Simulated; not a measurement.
Low-temperature mobility of a two-dimensional electron gas with static screening. Changing the correlation length Lambda. Computed by a small Python program. Command: `OMP_NUM_THREADS=1 python calculate.py 3022224 3022225 out.jsonl twodeg sweep`. One thread of a shared host (Intel(R) Xeon(R) Processor @ 2.30GHz), about 0.05 s of CPU time with the checks.

One subband is filled, the gas is degenerate and scatters at the Fermi circle; one permittivity serves on both sides of the interface. All formulas are in SI units, masses times m_0. Piezoelectric and polar phonons are left out, and n_s is taken as set by a gate, independent of N_i.

Inputs (values chosen for the exercise, modelled on a GaN heterojunction):
```
quantity,value,unit
in-plane mass m,0.204,m_0
mass across the layer m_z,0.193,m_0
permittivity eps,9.71,-
valley degeneracy g_v,1,-
sheet density n_s,4.6e+11,1/cm^2
depletion charge N_d,4.1e+10,1/cm^2
roughness height Delta,0.38,nm
remote charge density N_i,5.9e+11,1/cm^2
distance d of the charges from the interface,4.5,nm
density rho,6150,kg/m^3
sound velocity v_l,7940,m/s
deformation potential D_A,9.2,eV
temperature T,4.2,K
```

Wave function: Fang-Howard. Roughness spectrum: exponential.

Constants: m_0 = 9.1093837015e-31 kg; e = 1.602176634e-19 C; eps_0 = 8.8541878128e-12 F/m; hbar = 1.054571817e-34 J s; k_B = 1.380649e-23 J/K.

Method:
- k_F = sqrt(2 pi n_s/g_v); E_F = hbar^2 k_F^2/(2 m); q_TF = g_v m e^2/(2 pi eps eps_0 hbar^2); Fang-Howard parameter b = [12 m_z e^2 (N_d + 11 n_s/32)/(eps eps_0 hbar^2)]^(1/3), mean depth 3/b; effective field F = e (N_d + n_s/2)/(eps eps_0).
- Form factors with u = q/b: screening G(q) = [1 + 9u/8 + 3u^2/8]/(1 + u)^3, remote charge P(q) = exp(-q d)/(1 + u)^3. Dielectric function eps(q) = 1 + q_TF G(q)/q, with q = 2 k_F sin(theta/2).
- Roughness: <|U|^2> = (e F)^2 S(q), S = pi Delta^2 Lambda^2/(1 + q^2 Lambda^2/2)^(3/2).
- 1/tau_t = (m/(pi hbar^3)) int_0^pi (1 - cos theta) <|U|^2>/eps(q)^2 dtheta; the quantum rate 1/tau_q drops the factor (1 - cos theta); 200 Gauss-Legendre points in s with theta = pi s^2, s from 0 to 1; mu = e tau_t/m.
- Remote charges: <|U|^2> = N_i [e^2 P(q)/(2 eps eps_0 q)]^2.
- Unscreened deformation potential in equipartition: 1/tau = m D_A^2 k_B T I/(rho v_l^2 hbar^3), I = int |psi|^4 dz = 3 b/16 for the Fang-Howard function (used for both wave-function options); mu = e tau/m. Bloch-Grueneisen temperature T_BG = 2 hbar v_l k_F/k_B.
- At the Fermi circle the rates add, so 1/mu is the sum; sheet resistance 1/(n_s e mu); mean free path hbar k_F mu/e; the quantum time adds the rates 1/tau_q, with the isotropic acoustic rate e/(m mu).

One run for each value:
```
correlation length Lambda (nm),roughness mobility (cm^2/(V s)),"tau_t/tau_q, roughness",mobility mu (cm^2/(V s)),remote-charge mobility (cm^2/(V s))
0.50,3.615e+06,0.672,16281,16501
0.86,1.264e+06,0.675,16146,16501
1.50,4.596e+05,0.682,15793,16501
2.60,1.987e+05,0.701,15111,16501
4.50,1.176e+05,0.746,14359,16501
7.70,1.037e+05,0.830,14127,16501
13.00,1.245e+05,0.955,14456,16501
23.00,1.858e+05,1.128,15032,16501
40.00,3.019e+05,1.317,15514,16501
```

Over the rows, roughness mobility (cm^2/(V s)) goes from 3.61e6 through a minimum among these rows, 104000 at 7.70, to 302000; tau_t/tau_q, roughness rises from 0.672 to 1.32 (exponent d ln y / d ln x 0.0064 between the first rows and 0.28 between the last); mobility mu (cm^2/(V s)) goes from 16300 through a minimum among these rows, 14100 at 7.70, to 15500. At the low end the exponent of roughness mobility is -1.94, close to -2: short roughness, S proportional to Lambda^2. Roughness scatters most when k_F Lambda is of order 1, that is near Lambda = 5.9 nm: shorter roughness averages out, longer roughness deflects only through small angles.

Caution (all rows): T is below the Bloch-Grueneisen temperature T_BG, so equipartition fails: the acoustic mobility is only a lower bound and the acoustic share of 1/mu is overstated.

Extremes, crossings and ranges named in words are read from the listed rows.
